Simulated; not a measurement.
# Interface traps by the conductance method, a continuum of levels, step by step

A small program, `OMP_NUM_THREADS=1 python calculate.py 2030039 2030040 out.jsonl`; Intel Xeon 2.30GHz, shared host, one thread, about 0.01 s. Printed values are rounded.

MOS capacitor on an n-type substrate; psi is the band bending, negative in depletion; only majority carriers are counted. The traps exchange electrons with the conduction band; their admittance lies in parallel with Cd, and that pair in series with Cox and Rs. w = 2 pi f.

Inputs (values chosen for the exercise); band and dielectric values close to those of silicon: temperature T = 300 K; relative permittivity eps_r = 11.8; donor density Nd = 1.2e17 cm^-3; equivalent oxide thickness EOT = 9.3 nm; band bending psi ps = -0.241 V; capture cross-section for electrons sn = 3.8e-17 cm^2; thermal velocity vth = 2.3e7 cm/s; interface trap density Dit = 3.3e10 cm^-2 eV^-1; series resistance times area Rs = 0.005 ohm cm^2; signal frequency f = 11000 Hz.

Constants: q = 1.602176634e-19 C, kB = 1.380649e-23 J/K, Vt = kB T/q, eps0 = 8.8541878128e-14 F/cm where lengths are in cm. Results are converted to the units shown.

## Capacitances and time constant

Cox = 3.9 eps0/EOT, LD = sqrt(eps0 eps_r Vt/(q Nd)), u = psi/Vt, Cd = (eps0 eps_r/(sqrt(2) LD)) |exp(u) - 1|/sqrt(exp(u) - u - 1); ns = Nd exp(u); tau = 1/(sn vth ns), Cit = q Dit (Dit per eV).

Cox = 371.3047 nF/cm^2
Cd = 216.0411 nF/cm^2
ns = 1.072900e13 cm^-3
tau = 1.066422e-4 s
Cit = 5.287183 nF/cm^2

## Parallel conductance and capacitance

With x = w tau: Gp/w = Cit ln(1 + x^2)/(2 x), Cp = Cd + Cit arctan(x)/x.

x = 7.370580
Gp/w = 1.439418 nF/cm^2
Cp = 217.0712 nF/cm^2

The peak of Gp/w lies at x = 1.98 with the height 0.402 Cit; this frequency gives 0.272 Cit.

## What the bridge reads

Z = Rs + 1/(i w Cox) + 1/(Gp + i w Cp); the bridge reads 1/Z = Gm + i w Cm.

Cm = 136.9878 nF/cm^2
Gm/w = 0.5797237 nF/cm^2

## Extraction from the readings

Ignoring Rs: Gp/w = w Cox^2 Gm/[Gm^2 + w^2 (Cox - Cm)^2].

extracted Gp/w = 1.455701 nF/cm^2

The uncorrected series resistance makes this 1.1 % above the true Gp/w.

Cost: the run behind this took under 0.01 s (wall time) on one thread of Intel Xeon at 2.3 GHz. The machine was shared with other jobs.
